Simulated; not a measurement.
# Interface traps by the conductance method, a continuum of levels: what changes with what

MOS capacitor on an n-type substrate; psi is the band bending, negative in depletion; only majority carriers are counted. The traps exchange electrons with the conduction band; their admittance lies in parallel with Cd, and that pair in series with Cox and Rs. w = 2 pi f.

Inputs (values chosen for the exercise); band and dielectric values close to those of silicon: temperature T = 300 K; relative permittivity eps_r = 11.5; donor density Nd = 4.1e17 cm^-3; equivalent oxide thickness EOT = 4.8 nm; band bending psi ps = -0.161 V; capture cross-section for electrons sn = 8e-17 cm^2; thermal velocity vth = 2.3e7 cm/s; interface trap density Dit = 2.4e12 cm^-2 eV^-1; series resistance times area Rs = 0.0083 ohm cm^2.

Constants: q = 1.602176634e-19 C, kB = 1.380649e-23 J/K, Vt = kB T/q, eps0 = 8.8541878128e-14 F/cm where lengths are in cm. Results are converted to the units shown.

Each table varies one quantity; the others keep the values above.

## The peak against band bending

Cox = 3.9 eps0/EOT, LD = sqrt(eps0 eps_r Vt/(q Nd)), u = psi/Vt, Cd = (eps0 eps_r/(sqrt(2) LD)) |exp(u) - 1|/sqrt(exp(u) - u - 1); ns = Nd exp(u); tau = 1/(sn vth ns), Cit = q Dit (Dit per eV). With x = w tau: Gp/w = Cit ln(1 + x^2)/(2 x), Cp = Cd + Cit arctan(x)/x. The peak lies at x = 1.9803 with Gp/w = 0.40237 Cit. Dit and sn are taken as constant. The last column is the peak Gm/w reading at that frequency, Z = Rs + 1/(i w Cox) + 1/(Gp + i w Cp); the bridge reads 1/Z = Gm + i w Cm.

Results:
```
ps (V)   tau (s)  peak frequency (Hz)  Cd (nF/cm^2)  Gm/w there (nF/cm^2)
-0.052  9.907e-9              3.181e7         920.6                 215.6
-0.09   4.309e-8              7.315e6         695.5                 88.54
-0.168  8.804e-7              3.580e5         484.3                 41.73
-0.207  3.980e-6              7.920e4         429.5                 43.03
-0.246  1.799e-5              1.752e4         389.7                 45.21
-0.284  7.823e-5                 4029         359.9                 47.20
-0.323  3.536e-4                891.2         335.5                 48.99
-0.362  0.001599                197.2         315.4                 50.55
```

Estimate the missing row, ps = -0.129 V.

Computed row:
```
ps (V)   tau (s)  peak frequency (Hz)  Cd (nF/cm^2)  Gm/w there (nF/cm^2)
-0.129  1.948e-7              1.618e6         565.1                 47.09
```

With this row back in the table: The peak frequency falls from 3.18e7 to 197 Hz, a decade for every 59.5 mV of band bending, since ns falls as exp(psi/Vt). A bridge working from 100 Hz to 1 MHz sees the peak in 6 of these 9 rows, a window of 0.238 eV. The height of Gp/w stays at 155 nF/cm^2, while the reading Gm/w goes from 216 through a minimum of 41.7 (at ps = -0.168 V among the rows listed) to 50.6 nF/cm^2. Rs adds its own loss at the high peak frequencies: in the first row the reading is 9.32 times the 23.1 nF/cm^2 of a rerun with Rs = 0.

## Admittance against frequency

Same model as above.

Z = Rs + 1/(i w Cox) + 1/(Gp + i w Cp); the bridge reads 1/Z = Gm + i w Cm. Ignoring Rs: Gp/w = w Cox^2 Gm/[Gm^2 + w^2 (Cox - Cm)^2].

Admittance against frequency:
```
f (Hz)         x  Gp/w (nF/cm^2)  Cp (nF/cm^2)  Cm (nF/cm^2)  Gm/w (nF/cm^2)  extracted Gp/w (nF/cm^2)
6000    0.025317          4.8659        880.82        395.99          1.0325                    5.1086
13000   0.054853          10.530        880.51        395.94          2.2353                    11.056
29000    0.12236          23.352        879.00        395.68          4.9661                    24.519
65000    0.27427          50.842        871.67        394.43          10.910                    53.407
1.4e5    0.59073          97.423        843.69        389.46          21.661                    102.54
3.2e5     1.3502          147.78        762.17        373.08          36.804                    157.04
7e5       2.9536          148.06        658.37        346.99          44.250                    162.82
1.6e6     6.7512          109.39        577.47        321.13          41.965                    135.41
3.5e6     14.768          70.164        535.51        304.75          39.967                    119.20
7.7e6     32.490          41.203        514.60        292.91          49.054                    137.75
1.7e7     71.731          22.906        504.72        273.95          79.428                    200.78
```

Gp/w goes from 4.87 through a maximum of 148 (at f = 7e5 Hz among the rows listed) to 22.9 nF/cm^2; the exact peak is 155 nF/cm^2 at 4.69e5 Hz. Cp falls from 881 towards Cd = 496 nF/cm^2 as the traps cease to follow. Among the rows the measured Gm/w is largest at 1.7e7 Hz. In the last row the extracted value is 8.77 times the true one: the loss in Rs grows with frequency and passes for traps.

A small program, `OMP_NUM_THREADS=1 python calculate.py 2030055 2030056 out.jsonl`; Intel Xeon 2.30GHz, shared host, one thread, about 0.01 s.

The run behind this took under 0.01 s of wall time on one thread of Intel Xeon at 2.3 GHz. The machine was shared with other jobs.
